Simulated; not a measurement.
Low-temperature mobility of a two-dimensional electron gas with static screening. Inputs raised by 2 %, one at a time. Computed by a small Python program. Command: `OMP_NUM_THREADS=1 python calculate.py 3000213 3000214 out.jsonl twodeg sens`. One thread of a shared host (Intel(R) Xeon(R) Processor @ 2.30GHz), about 0.06 s of CPU time with the checks.

One subband is filled, the gas is degenerate and scatters at the Fermi circle; one permittivity serves on both sides of the interface. All formulas are in SI units, masses times m_0. Piezoelectric and polar phonons are left out, and n_s is taken as set by a gate, independent of N_i.

Inputs (values chosen for the exercise, modelled on a GaAs heterojunction): in-plane mass m = 0.0693 m_0; mass across the layer m_z = 0.069 m_0; permittivity eps = 13; valley degeneracy g_v = 1; sheet density n_s = 7.1e+11 1/cm^2; depletion charge N_d = 3.3e+10 1/cm^2; roughness height Delta = 0.15 nm; correlation length Lambda = 8.5 nm; remote charge density N_i = 1.7e+12 1/cm^2; distance d of the charges from the interface = 2.4 nm; density rho = 5320 kg/m^3; sound velocity v_l = 5270 m/s; deformation potential D_A = 11 eV; temperature T = 20 K.

Wave function: Fang-Howard. Roughness spectrum: Gaussian.

Constants: m_0 = 9.1093837015e-31 kg; e = 1.602176634e-19 C; eps_0 = 8.8541878128e-12 F/m; hbar = 1.054571817e-34 J s; k_B = 1.380649e-23 J/K.

Method:
- k_F = sqrt(2 pi n_s/g_v); E_F = hbar^2 k_F^2/(2 m); q_TF = g_v m e^2/(2 pi eps eps_0 hbar^2); Fang-Howard parameter b = [12 m_z e^2 (N_d + 11 n_s/32)/(eps eps_0 hbar^2)]^(1/3), mean depth 3/b; effective field F = e (N_d + n_s/2)/(eps eps_0).
- Form factors with u = q/b: screening G(q) = [1 + 9u/8 + 3u^2/8]/(1 + u)^3, remote charge P(q) = exp(-q d)/(1 + u)^3. Dielectric function eps(q) = 1 + q_TF G(q)/q, with q = 2 k_F sin(theta/2).
- Roughness: <|U|^2> = (e F)^2 S(q), S = pi Delta^2 Lambda^2 exp(-q^2 Lambda^2/4).
- 1/tau_t = (m/(pi hbar^3)) int_0^pi (1 - cos theta) <|U|^2>/eps(q)^2 dtheta; the quantum rate 1/tau_q drops the factor (1 - cos theta); 200 Gauss-Legendre points in s with theta = pi s^2, s from 0 to 1; mu = e tau_t/m.
- Remote charges: <|U|^2> = N_i [e^2 P(q)/(2 eps eps_0 q)]^2.
- Unscreened deformation potential in equipartition: 1/tau = m D_A^2 k_B T I/(rho v_l^2 hbar^3), I = int |psi|^4 dz = 3 b/16 for the Fang-Howard function (used for both wave-function options); mu = e tau/m. Bloch-Grueneisen temperature T_BG = 2 hbar v_l k_F/k_B.
- At the Fermi circle the rates add, so 1/mu is the sum; sheet resistance 1/(n_s e mu); mean free path hbar k_F mu/e; the quantum time adds the rates 1/tau_q, with the isotropic acoustic rate e/(m mu).

Runs; columns: (1) input moved; (2) from; (3) to; (4) mobility mu (cm^2/(V s)); (5) roughness mobility (cm^2/(V s)); (6) Dingle ratio tau_t/tau_q; (7) sheet resistance (ohm):
```
(1)                                                    (2)        (3)    (4)         (5)     (6)     (7)
base run                                                 -          -  24617  1.5851e+06  18.811  357.10
in-plane mass m (m_0)                               0.0693   0.070686  24090  1.5361e+06  18.558  364.92
sheet density n_s (1/cm^2)                         7.1e+11  7.242e+11  25178  1.5775e+06  19.089  342.30
roughness height Delta (nm)                           0.15      0.153  24602  1.5236e+06  18.800  357.32
correlation length Lambda (nm)                         8.5       8.67  24630  1.6401e+06  18.821  356.91
remote charge density N_i (1/cm^2)                 1.7e+12  1.734e+12  24151  1.5851e+06  18.823  363.99
distance d of the charges from the interface (nm)      2.4      2.448  24975  1.5851e+06  18.999  351.99
mass across the layer m_z (m_0)                      0.069    0.07038  24403  1.5879e+06  18.696  360.23
```

Exponents ln(y'/y) / ln(x'/x):
```
input                                         mobility mu  roughness mobility  Dingle ratio tau_t/tau_q  sheet resistance
in-plane mass m                                    -1.094              -1.585                    -0.684             1.094
sheet density n_s                                   1.137              -0.243                     0.742            -2.137
roughness height Delta                             -0.032              -2.000                    -0.029             0.032
correlation length Lambda                           0.026               1.722                     0.026            -0.026
remote charge density N_i                          -0.965               0.000                     0.033             0.965
distance d of the charges from the interface        0.728               0.000                     0.502            -0.728
mass across the layer m_z                          -0.442               0.090                    -0.309             0.442
```

Which inputs matter most for each result?

Among the inputs moved here: mobility mu answers most in size to sheet density n_s (exponent +1.137), next to in-plane mass m (-1.094). Roughness mobility answers most in size to roughness height Delta (exponent -2.000), next to correlation length Lambda (+1.722); its exponent is below 0.0005 for remote charge density N_i, distance d of the charges from the interface. Its exponent -2.000 in roughness height Delta: the matrix element is e F Delta. Dingle ratio tau_t/tau_q answers most in size to sheet density n_s (exponent +0.742), next to in-plane mass m (-0.684). Sheet resistance answers most in size to sheet density n_s (exponent -2.137), next to in-plane mass m (+1.094).

Caution (all rows): T is not well above T_BG, where phonon scattering freezes out faster than equipartition says; the acoustic mobility is a lower bound.

Extremes, crossings and ranges named in words are read from the listed rows.
